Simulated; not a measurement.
Schottky barriers and band offsets from neutrality levels, step by step. Values are carried at full precision from step to step, so a last printed digit may differ when a step is redone from the rounded ones.

Pinning factor S = 1/(1 + 0.1 (eps - 1)^2); depth of the neutrality level below vacuum PhiN = chi + Eg - EN. Barrier for electrons phi_n = S (WM - PhiN) + (PhiN - chi), for holes phi_p = Eg - phi_n; effective work function PhiN + S (WM - PhiN).

Constants: e^2/(4 pi eps0) = 14.39964547 eV angstrom.

Values chosen for the exercise:
- Eg1 = 2.28 eV (gap of material 1, near GaP)
- chi1 = 3.84 eV (its electron affinity)
- eps1 = 9.09 (its optical dielectric constant)
- EN1 = 0.77 eV (its neutrality level above the valence top)
- WM = 4.56 eV (work function of a metal)
- Eg2 = 9.06 eV (gap of material 2, near SiO2)
- chi2 = 0.9 eV (its electron affinity)
- eps2 = 2.21 (its optical dielectric constant)
- EN2 = 4.65 eV (its neutrality level above the valence top)
- dl = 1.6 angstrom (width of the interface dipole layer)
- ei = 1.5 (its dielectric constant)

## Barrier of a metal contact

Compare with the Schottky-Mott value WM - chi (S = 1) and full pinning (S = 0).

S = 0.1325
PhiN = 5.350 eV
phi_n = 1.405 eV
phi_p = 0.875 eV
phi_n for S = 1 and S = 0 (eV): 0.720  1.510

The barrier lies 13 % of the way from the pinned to the Schottky-Mott value.

## Band offsets of two materials

Offset of the conduction edges, dEc = Ec(2) - Ec(1) = (chi1 - PhiN1) - (chi2 - PhiN2) + S (PhiN1 - PhiN2), PhiN = chi + Eg - EN, S = 1/(1 + 0.1 (eps - 1)^2) of the material with the wider gap; dEv = Ev(1) - Ev(2) = Eg2 - Eg1 - dEc.

Compare with the affinity rule (S = 1) and aligned neutrality levels (S = 0).

PhiN1, PhiN2 (eV): 5.350  5.310

S = 0.8723
dEc = 2.935 eV
dEv = 3.845 eV
dEc for S = 1 and S = 0 (eV): 2.940  2.900

As a gate insulator on material 1, material 2 should offer 1 eV at each edge; it does at both (smaller barrier 2.93 eV, for electrons).

## The density of gap states that S implies

S and PhiN are those of material 1, from the metal contact. In the picture of a dipole layer, S = 1/(1 + 4 pi (e^2/4 pi eps0) D dl/ei) with D states per area and energy. The charge in the gap states is D (WM - PhiN) S electrons missing per area, and the dipole step is (1 - S)(WM - PhiN). 1 angstrom^-2 = 1e16 cm^-2.

D = 3.391e+14 1/(cm^2 eV)
electrons missing from the gap states (negative: in excess) = -3.55e+13 cm^-2
dipole step = -0.685 eV

A surface holds about 1e15 atoms per cm^2, so 3.6 % of an electron per atom makes this step.

## Checks

- Offset for S = 1 against the difference of the affinities (eV): both 2.940.

A small program; command `OMP_NUM_THREADS=1 python calculate.py 1880391 1880392 out.jsonl`; about 0.01 s on one thread of a shared Intel(R) Xeon(R) Processor @ 2.30GHz.
